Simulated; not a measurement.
Ellingham lines: oxide stability, oxygen pressures, gas ratios and reactions at interfaces. Changing the activity of metal 1 in an alloy. Computed by a small Python program. Command: `OMP_NUM_THREADS=1 python calculate.py 3008511 3008512 out.jsonl elling sweep`. One thread of a shared host (Intel(R) Xeon(R) Processor @ 2.30GHz), about 0.01 s of CPU time with the checks.

dG = dH - T dS with constant dH and dS, pure solids at unit activity unless said otherwise, pressures in bar. The gas reaction is 2 H2 + O2 -> 2 H2O. Melting, changes of phase, lower oxides and carbides, which would bend or add lines, are left out.

Inputs (values chosen for the exercise, modelled on MgO (oxide 1) and Cu2O (oxide 2)):

| quantity | value | unit |
|---|---|---|
| dH of oxide 1 | -1197 | kJ/mol O2 |
| dS of oxide 1 | -217 | J/(mol K) |
| dH of oxide 2 | -338.8 | kJ/mol O2 |
| dS of oxide 2 | -142 | J/(mol K) |
| metal atoms per O2 in oxide 1, n | 2 | - |
| temperature T | 1225 | K |

Reactions per mole of O2: 2 Mg + O2 -> oxide 1; 4 Cu + O2 -> oxide 2.

Constants: R = 8.314462618 J/(mol K).

Method. dG = dH - T dS; metal and oxide coexist at log10 p(O2) = dG/(R T ln 10). Metal 2 + oxide 1 -> metal 1 + oxide 2 has dG_x = dG_2 - dG_1 per mole of O2 moved. With metal 1 dissolved at activity a the reaction gains n R T ln a; it is at equilibrium for log10 a* = -dG_x/(n R T ln 10). The lines cross at T_x = (dH_2 - dH_1)/(dS_2 - dS_1).

One run for each value:

| activity of metal 1 in an alloy | dG_x at the activity a (kJ/mol O2) | dG_x, pure metals (kJ/mol O2) |
|---|---|---|
| 1.00e-08 | 391.1 | 766.325 |
| 1.00e-07 | 438.0 | 766.325 |
| 1.00e-06 | 484.9 | 766.325 |
| 1.00e-05 | 531.8 | 766.325 |
| 1.00e-04 | 578.7 | 766.325 |
| 1.00e-03 | 625.6 | 766.325 |
| 1.00e-02 | 672.5 | 766.325 |
| 1.00e-01 | 719.4 | 766.325 |
| 1.00e+00 | 766.3 | 766.325 |

Describe and explain the trends.

Over the rows, dG_x at the activity a (kJ/mol O2) rises from 391 to 766; dG_x, pure metals (kJ/mol O2) does not change. dG_x falls by n R T ln 10 = 46.90 kJ for each decade of dilution and passes zero at a* = 10^-16.34: below it the oxide gives up metal to the alloy.

Extremes, crossings and ranges named in words are read from the listed rows.
